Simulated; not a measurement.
Interface traps by the conductance method, one level: one step of the calculation.

MOS capacitor on an n-type substrate; psi is the band bending, negative in depletion; only majority carriers are counted. The traps exchange electrons with the conduction band; their admittance lies in parallel with Cd, and that pair in series with Cox and Rs. w = 2 pi f.

Question. What the bridge reads. Z = Rs + 1/(i w Cox) + 1/(Gp + i w Cp); the bridge reads 1/Z = Gm + i w Cm.

Parameters, values chosen for the exercise: series resistance times area Rs = 0 ohm cm^2; signal frequency f = 300 Hz.

Cox = 1151.0444 nF/cm^2
Gp/w = 53.441636 nF/cm^2
Cp = 97.124537 nF/cm^2

Find: Cm; Gm/w.

Answer.

Cm = 91.51 nF/cm^2
Gm/w = 45.37 nF/cm^2

A small program, `OMP_NUM_THREADS=1 python calculate.py 2030071 2030072 out.jsonl`; Intel Xeon 2.30GHz, shared host, one thread, about 0.01 s.

The run behind this took under 0.01 s (wall time) on one thread of Intel Xeon at 2.3 GHz. The machine was shared, so the time is rough.
